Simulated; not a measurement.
Worked calculation: leakage through a gate insulator: direct, Fowler-Nordheim, trap-assisted and Poole-Frenkel currents. Computed by a small Python program that keeps every step. Command: `OMP_NUM_THREADS=1 python calculate.py 3031154 3031155 out.jsonl oxideleak walk`. One thread of a shared host (Intel(R) Xeon(R) Processor @ 2.30GHz), about 0.01 s of CPU time with the checks. Intermediate numbers are printed to about 6 digits and carried at full precision; extremes and crossings named in words are read from the listed rows.

Electrons enter from the cathode Fermi level at x = 0; the conduction band of the insulator lies phi_b - e F x above it, F = V/t. WKB exponents use a parabolic band with mass m.

Inputs (values chosen for the exercise, with an insulator like SiO2): thickness t = 3.1 nm; barrier phi_b = 3.15 eV; tunnelling mass m = 0.45 m_0; static constant eps_ox = 3.75; optical constant eps_opt = 2.05; voltage across the insulator V = 2.5 V; trap depth phi_t = 2.6 eV; trap density N_t = 7e+18 cm^-3; attempt rate nu_0 = 6e+12 1/s; activation of capture E_a = 0.29 eV; temperature T = 250 K.

Constants: hbar^2/(2 m_0) = 3.80998212 eV angstrom^2; e = 1.602176634e-19 C; hbar = 1.054571817e-34 J s; k_B = 8.617333262e-05 eV/K; eps_0 = 8.8541878128e-12 F/m.

## Field and tunnelling without traps

For a level a distance phi(x) below the band, the WKB exponent is 2 int kappa dx with kappa = sqrt(m phi/(hbar^2/2m_0)); for a linear barrier from phi_1 down to phi_2 = max(phi_1 - e F d, 0) it is G = (4/3) sqrt(m/(hbar^2/2m_0)) (phi_1^(3/2) - phi_2^(3/2))/(e F). J_tun = e^3 F^2/(16 pi^2 hbar m phi_b) x exp(-G) / [1 - sqrt(phi_2/phi_b)]^2 with the free-electron mass in the cathode (m in m_0), phi_2 = max(phi_b - e V, 0): direct tunnelling for e V < phi_b, Fowler-Nordheim above. Image forces, back-flow and the limit on supply are left out, so J_tun is overstated below about 0.5 V. Equivalent oxide thickness = 3.9 t/eps_ox.

field F = 8.06452 MV/cm

equivalent oxide thickness = 3.224 nm

WKB exponent G = 28.7890

tunnelling current J_tun = 7.45924e-05 A/cm^2

The barrier is a trapezoid: direct tunnelling.

## One trap at several depths

A trap at depth x lies phi_t below the band. Capture: tunnel at the cathode Fermi level from 0 to x (G_in from phi_1 = phi_b), rate nu_0 exp(-G_in - E_c/k_B T) with E_c = E_a + max(phi_b - phi_t - e F x, 0), the last term being the height of the trap above the cathode Fermi level. Emission: tunnel from the trap level to the anode (G_out from phi_1 = phi_t over t - x), rate nu_0 exp(-G_out - E_a/k_B T). Re-emission to the cathode follows from detailed balance, rate_back = rate_in exp(dE/k_B T) with dE = phi_b - phi_t - e F x. Each trap passes R = rate_in rate_out/(rate_in + rate_back + rate_out) electrons per second; filling from the anode is left out. Depths: t times 0.08, 0.2, 0.32, 0.44, 0.56, 0.68, 0.8 and 0.92, rounded to 0.01 nm.

Rates:
```
x (nm)     G_in    G_out  E_c (eV)  rate in (1/s)  rate back (1/s)  rate out (1/s)      R (1/s)
0.25     3.0005  22.8801  0.638387    4.03415e-02      4.25526e+05     9.89261e-04  9.37856e-11
0.62     7.2549  21.1805  0.340000    5.93328e+02      6.04297e+03     5.41291e-03  4.83949e-04
0.99    11.2761  18.9829  0.290000    1.08363e+02      1.06565e-03     4.87348e-02  4.87124e-02
1.36    15.0495  16.3821  0.290000    2.48928e+00      2.36369e-11     6.56656e-01  5.19591e-01
1.74    18.6488  13.3490  0.290000    6.80643e-02      4.29185e-19     1.36336e+01  6.77262e-02
2.11    21.8621  10.0809  0.290000    2.73783e-03      1.66691e-26     3.58021e+02  2.73780e-03
2.48    24.7593   6.5297  0.290000    1.51071e-04      8.88110e-34     1.24791e+04  1.51071e-04
2.85    27.3011   2.7163  0.290000    1.18925e-05      6.75060e-41     5.65345e+05  1.18925e-05
```

The most effective of these traps sits at 1.36 nm, 44 % of the way; where rate back exceeds rate out, re-emission drains the trap, and elsewhere the slower forward step limits R; the best depth is near where rate in and rate out cross.

## Trap-assisted current

J_TAT = e N_t int_0^t R dx by the midpoint rule on 400 intervals; the most effective depth is the midpoint with the largest R, rounded to 0.01 nm.

trap-assisted current J_TAT = 2.52000e-08 A/cm^2

most effective depth = 1.42 nm

## Poole-Frenkel bound

Poole-Frenkel emission over the lowered barrier of a charged trap: lowering sqrt(e F/(pi eps_opt eps_0)); J_PF = e N_t^(2/3) nu_0 exp(-(phi_t - lowering)/k_B T), one sheet of traps emitting with supply unlimited (an upper bound).

barrier lowering = 1.50528 eV

Poole-Frenkel bound J_PF = 3.00424e-16 A/cm^2

Caution: the film is too thin for the Poole-Frenkel picture (the lowering is a large part of the whole drop, or the traps are further apart than the film is thick), so J_PF is only nominal.

## Total without and with traps

J = J_tun + J_TAT (the Poole-Frenkel bound is not added); the ratio J/J_tun is the excess that stress-made traps add.

total current J = 7.46176e-05 A/cm^2

J/J_tun = 1.00034

## Against voltage

The formulas are those given above.

Currents:
```
V (V)  F (MV/cm)  J_tun (A/cm^2)  J_TAT (A/cm^2)  best depth (nm)
0.37      1.1935     4.94233e-08     1.01690e-16             1.52
0.75      2.4194     1.55516e-07     2.69950e-12             2.27
1.13      3.6452     5.16285e-07     2.52257e-09             1.52
1.51      4.8710     1.82633e-06     7.98461e-09             1.45
1.89      6.0968     6.97956e-06     1.24378e-08             1.44
2.27      7.3226     2.94075e-05     1.91606e-08             1.43
2.65      8.5484     1.41086e-04     3.03468e-08             1.41
3.03      9.7742     8.07064e-04     5.03748e-08             1.40
3.41     11.0000     1.01104e-02     9.29867e-08             1.38
```

Tunnelling without traps rules in every row. Over the range J_tun grows by 5.3 decades and J_TAT by 9.0. The highest rows may lie beyond breakdown. Below about 0.5 V the formula for J_tun, which has no back-flow, overstates the current.

## Against thickness at fixed field

The formulas are those given above.

Currents:
```
t (nm)    V (V)  J_tun (A/cm^2)  J_TAT (A/cm^2)
1.2     0.96774     3.62875e+03     3.97678e-05
1.6     1.29032     3.81948e+01     1.64171e-05
2.2     1.77419     9.44079e-02     1.28448e-06
3.0     2.41935     1.46334e-04     3.81740e-08
4.0     3.22581     1.13107e-06     8.39767e-10
5.5     4.43548     1.13107e-06     7.32217e-11
7.5     6.04839     1.13107e-06     7.29094e-11
10.0    8.06452     1.13107e-06     7.29477e-11
```

Between the first rows J_tun falls by 4.94 decades per nm. From t = phi_b/(e F) = 3.91 nm it stops changing, since a triangular barrier does not feel the thickness. J_TAT stays below J_tun at all these thicknesses.

Checks made by the program: the WKB exponent by quadrature (relative difference below 1e-10); the integral with twice the points (relative difference 1e-10).
